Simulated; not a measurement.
# Ellingham lines: oxide stability, oxygen pressures, gas ratios and reactions at interfaces, step by step

A worked calculation. Computed by a small Python program that keeps every step. Command: `OMP_NUM_THREADS=1 python calculate.py 3028506 3028507 out.jsonl elling walk`. One thread of a shared host (Intel(R) Xeon(R) Processor @ 2.30GHz), about 0.01 s of CPU time with the checks. Intermediate numbers are printed to about 7 digits and carried at full precision; extremes and crossings named in words are read from the listed rows.

dG = dH - T dS with constant dH and dS, pure solids at unit activity unless said otherwise, pressures in bar. The gas reaction is 2 H2 + O2 -> 2 H2O. Melting, changes of phase, lower oxides and carbides, which would bend or add lines, are left out.

Inputs (values chosen for the exercise, modelled on CoO (oxide 1) and SiO2 (oxide 2)): dH of oxide 1 = -470.2 kJ/mol O2; dS of oxide 1 = -140 J/(mol K); dH of oxide 2 = -911.1 kJ/mol O2; dS of oxide 2 = -177 J/(mol K); dH of the gas reaction = -492 kJ/mol O2; dS of the gas reaction = -110 J/(mol K); metal atoms per O2 in oxide 1, n = 2; activity of metal 1 in an alloy = 0.0012; temperature T = 1250 K; gas ratio supplied, reducing over oxidising = 8.7; dH of 2 C + O2 -> 2 CO = -223 kJ/mol O2; dS of 2 C + O2 -> 2 CO = 175 J/(mol K).

Reactions per mole of O2: 2 Co + O2 -> oxide 1; Si + O2 -> oxide 2. Gas buffer: H2/H2O.

Constants: R = 8.314462618 J/(mol K).

## Free energies and dissociation pressures

dG = dH - T dS; metal and oxide coexist at log10 p(O2) = dG/(R T ln 10).

dG of oxide 1 = -295.2 kJ/mol O2

dG of oxide 2 = -689.85 kJ/mol O2

log10 p(O2) of oxide 1 = -12.33549

log10 p(O2) of oxide 2 = -28.82669

Oxide 2 lies lower, so its metal takes oxygen from the other oxide.

## Displacement at an interface

Metal 2 + oxide 1 -> metal 1 + oxide 2 has dG_x = dG_2 - dG_1 per mole of O2 moved. With metal 1 dissolved at activity a the reaction gains n R T ln a; it is at equilibrium for log10 a* = -dG_x/(n R T ln 10). The lines cross at T_x = (dH_2 - dH_1)/(dS_2 - dS_1).

dG_x, pure metals = -394.65 kJ/mol O2

dG_x at the activity a = -534.4459 kJ/mol O2

log10 a* = 8.245599

Crossing temperature T_x: none between 300 and 2500 K

Metal 2 reduces oxide 1 at any activity of metal 1 up to 1, since a* is not below 1: an interlayer of oxide 2 grows. Compounds of the two metals and mixed oxides are left out and can change the verdict.

## The gas buffer

log10 p(O2) of the gas = dG_gas/(R T ln 10) - 2 log10(ratio); an oxide is in equilibrium with the ratio log10 r* = (dG_gas - dG_oxide)/(2 R T ln 10).

dG of the gas reaction = -354.5 kJ/mol O2

log10 p(O2) of the gas = -16.69249

log10 r* of oxide 1 = -1.238981

log10 r* of oxide 2 = 7.006618

The gas oxidises metal 2 and keeps metal 1 clean: selective oxidation. The window for selective oxidation is 8.25 decades of the ratio wide.

## Temperature at which the supplied gas reduces oxide 1; reduction by carbon

With r* the gas ratio in equilibrium with oxide 1 (a higher ratio reduces it), r* = ratio at T_r = (dH_gas - dH_1)/(dS_gas - dS_1 + 2 R ln ratio), given only if between 300 and 2500 K. Carbon reduces oxide 1 at 1 bar of CO above T_C = (dH_C - dH_1)/(dS_C - dS_1); log10 p(CO) at T = (dG_1 - dG_C)/(2 R T ln 10).

T_r: none between 300 and 2500 K

T_C = 784.7619 K

log10 p(CO) = 3.061935

The CO line falls with T because the reaction makes gas, while oxide lines rise, so they cross. Pumping CO down to 1e-6 bar lowers T_C to 454 K, where kinetics, not equilibrium, decide.

## The diagram

dG = dH - T dS for each reaction; the gas line is dG_gas - 2 R T ln(ratio), that is R T ln p(O2) of the supplied gas; the ratio in equilibrium with an oxide is log10 r* = (dG_gas - dG_oxide)/(2 R T ln 10).

Lines (kJ/mol O2):
```
T (K)  oxide 1  oxide 2  supplied gas  log10 r* 1  log10 r* 2
500     -400.2  -822.60     -454.9869   -1.922197    20.14128
650     -379.2  -796.05     -443.8829   -1.659422    15.08949
800     -358.2  -769.50     -432.7790   -1.495187    11.93212
950     -337.2  -742.95     -421.6751   -1.382816     9.77181
1100    -316.2  -716.40     -410.5711   -1.301092     8.20068
1250    -295.2  -689.85     -399.4672   -1.238981     7.00662
1400    -274.2  -663.30     -388.3632   -1.190180     6.06843
1600    -246.2  -627.90     -373.5580   -1.139346     5.09115
```

Oxide 1 is reduced in the supplied gas at all these T. Oxide 2 is stable in the supplied gas at all these T. The gap of log10 r* between the oxides goes from 22.1 to 6.2 decades: it is the difference in dG over 2 R T ln 10.

Checks made by the program: the equilibrium ratio against the equilibrium constant of the reduction (relative difference below 1e-10).
